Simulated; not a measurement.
Which input was changed? Model: thermal stress, cracking, delamination and buckling of a thin film; Griffith cracks and misfitting inclusions. Computed by a small Python program. Command: `OMP_NUM_THREADS=1 python calculate.py 3031018 3031019 out.jsonl filmcrack which`. One thread of a shared host (Intel(R) Xeon(R) Processor @ 2.30GHz), about 0.3 s of CPU time with the checks.

Isotropic linear elasticity; the substrate is much thicker than the film; stress is positive in tension.

Inputs (values chosen for the exercise, modelled on a GaN film on silicon): film Young's modulus E = 294 GPa; film Poisson ratio nu = 0.21; film expansion alpha_f = 5.56 1e-6/K; substrate expansion alpha_s = 3.5 1e-6/K; deposition temperature T_d = 1275 K; final temperature T = 300 K; intrinsic stress = 260 MPa; film thickness h = 3.2 micrometre; substrate Young's modulus E_s = 145 GPa; substrate Poisson ratio nu_s = 0.26; flaw half length a = 8.4 micrometre; substrate surface energy gamma_s = 1.2 J/m^2; inclusion radius R = 0.14 micrometre.

Inclusion: long cylinder (a filled via).

Method:
- Thermal strain = (alpha_f - alpha_s)(T_d - T); stress = E/(1 - nu) x strain + intrinsic stress; plane-strain modulus Ebar = E/(1 - nu^2); G0 = stress^2 h/(2 Ebar) is the energy freed per area when a long strip loses its stress across its width.
- Through crack of length 2a in plane strain: K_Ic = sqrt(2 gamma_s E_s/(1 - nu_s^2)); fracture stress = K_Ic/sqrt(pi a). An edge crack of depth a has K larger by 1.1215.
- Film material fills a long cylinder of radius R in the substrate, with the misfit e = thermal strain (it wants to shrink if e > 0). With the axial strain held by the substrate, s0 = (1 + nu) e/[(1 + nu)(1 - 2 nu)/E + (1 + nu_s)/E_s]; inside s_rr = s_tt = s0 and s_zz = E e + 2 nu s0; outside s_rr = s0 (R/r)^2, s_tt = -s_rr. Keep-out radius: where |s_rr| falls to 10 MPa (R if it is lower at the wall).

Task: One of these inputs alone was changed, within the range given: film Poisson ratio nu (0.105 to 0.42); substrate expansion alpha_s (1.75 to 7); substrate Young's modulus E_s (72.5 to 290); inclusion radius R (0.07 to 0.28). Which one, and to what value?

Results:
```
run     radial stress at the wall s0 (MPa)  fracture stress, inner crack (MPa)  G0 (J/m^2)
before                            219.4046                            118.9252    5.280157
after                             176.8969                            104.0522    5.280157
```

Result:

Each candidate set to reproduce radial stress at the wall s0, and what it then gives:
```
candidate                             range searched  value needed  fracture stress, inner crack (MPa)  G0 (J/m^2)
film Poisson ratio nu                  0.105 to 0.42  out of reach                                   -           -
substrate expansion alpha_s (1e-6/K)       1.75 to 7         3.899                              118.93      3.8713
substrate Young's modulus E_s (GPa)      72.5 to 290         111.0                              104.05      5.2802
inclusion radius R (micrometre)         0.07 to 0.28     no effect                                   -           -
```

Only substrate Young's modulus E_s fits every result: it went from 145 to 111 GPa. The next best candidate, substrate expansion alpha_s, misses one result by 27 %.
